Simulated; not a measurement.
MOS capacitor with interface traps: C-V stretch-out, conductance peak and subthreshold swing. Changing the insulator thickness t_ox. Computed by a small Python program. Command: `OMP_NUM_THREADS=1 python calculate.py 3006360 3006361 out.jsonl mostraps sweep`. One thread of a shared host (Intel(R) Xeon(R) Processor @ 2.30GHz), about 0.02 s of CPU time with the checks.

Energies at the interface are counted from the valence band. psi > 0 means bending towards depletion, so the surface potential is +psi. Boltzmann statistics, full ionisation, no quantum confinement. Traps are neutral when filled up to E_n, with a sharp (zero-temperature) occupation.

Inputs (values chosen for the exercise, modelled on silicon, with an insulator like SiO2):
```
quantity                               value         unit
gap E_g                                 1.12           eV
electron mass m_e                      0.321          m_0
valleys M_c                                6            -
hole mass m_h                           0.82          m_0
dielectric constant eps_s               11.9            -
doping N                             3.6e+15        cm^-3
insulator constant eps_ox                3.9            -
work-function difference phi_ms        -0.83            V
fixed charge N_f                    -9.6e+11        cm^-2
trap density D_0                     6.5e+10  cm^-2 eV^-1
neutrality level E_n                   0.388           eV
band bending towards depletion psi       0.5            V
temperature T                            350            K
peak density D_1                     4.6e+11  cm^-2 eV^-1
peak width w                           0.072           eV
peak position E_p                      0.738           eV
```

Substrate: p-type. Trap spectrum: flat plus a Gaussian peak.

Constants: m_0 = 9.1093837015e-31 kg; k_B = 1.380649e-23 J/K; h = 6.62607015e-34 J s; k_B = 8.617333262e-05 eV/K; eps_0 = 8.8541878128e-12 F/m; e = 1.602176634e-19 C.

Method:
- N_c = 2 M_c (2 pi m_e k_B T/h^2)^(3/2) and N_v = 2 (2 pi m_h k_B T/h^2)^(3/2), masses in units of m_0.
- n_i = sqrt(N_c N_v) exp(-E_g/2 k_B T); E_F = k_B T ln(N_v/N); phi_B = (k_B T/e) ln(N/n_i); L_D = sqrt(eps_s eps_0 k_B T/(e^2 N)); C_ox = eps_ox eps_0/t_ox.
- With u = psi/k_B T and r = (n_i/N)^2: F = sqrt(exp(-u) + u - 1 + r (exp(u) - u - 1)); Q_s = -sign(u) sqrt(2) eps_s eps_0 (k_B T/e) F/L_D; C_s = (eps_s eps_0/(sqrt(2) L_D)) |1 - exp(-u) + r (exp(u) - 1)|/F; at high frequency, below strong inversion, the terms in r are dropped.
- D(E) = D_0 + D_1 exp(-(E - E_p)^2/2 w^2).
- E_F at the interface is E_s = E_F + psi; Q_it = -e int from E_n to E_s of D(E) dE; C_it = e D(E_s) (per volt); V_G = phi_ms + psi - (Q_s + Q_it + e N_f)/C_ox.
- C_LF = [1/C_ox + 1/(C_s + C_it)]^-1; C_HF = [1/C_ox + 1/C_s(HF)]^-1; high-low estimate D = [(1/C_LF - 1/C_ox)^-1 - (1/C_HF - 1/C_ox)^-1]/e; stretch-out |dV_G/d psi| = 1 + (C_s + C_it)/C_ox; swing factor at this bending (the subthreshold swing when psi lies between phi_B and 2 phi_B) S = ln(10) (k_B T/e)(1 + (C_s(HF) + C_it)/C_ox).

One run for each value:
```
insulator thickness t_ox (nm)  swing factor S (mV/decade)  C_HF (microF/cm^2)  stretch-out  gate voltage V_G (V)
1.5                                                  72.6             0.02515        1.046                -0.247
2.7                                                  75.1             0.02494        1.083                -0.181
5.0                                                  80.0             0.02453        1.154                -0.054
9.1                                                  88.6             0.02383        1.280                 0.171
17.0                                                105.2             0.02260        1.524                 0.607
55.0                                                185.1             0.01810        2.695                 2.701
100.0                                               279.8             0.01465        4.081                 5.180
```

Give the missing row, insulator thickness t_ox (nm) = 30.0.

Computed row:
```
insulator thickness t_ox (nm)  swing factor S (mV/decade)  C_HF (microF/cm^2)  stretch-out  gate voltage V_G (V)
30.0                                                132.5             0.02083        1.924                 1.323
```

Interpolating between the two neighbouring rows (the first column on a logarithmic scale, the others too where they are positive) misses most in gate voltage V_G (V), by 5.6 %. Over the rows, swing factor S (mV/decade) rises from 72.6 to 280 (exponent d ln y / d ln x 0.058 between the first rows and 0.69 between the last); C_HF (microF/cm^2) falls from 0.0252 to 0.0146 (exponent d ln y / d ln x -0.015 between the first rows and -0.35 between the last); stretch-out rises from 1.05 to 4.08 (exponent d ln y / d ln x 0.059 between the first rows and 0.69 between the last). At the low end the exponent of C_HF is -0.01, close to 0: the depletion capacitance rules the series. A thinner insulator raises C_ox, so the same traps and the same depletion layer cost less gate voltage.
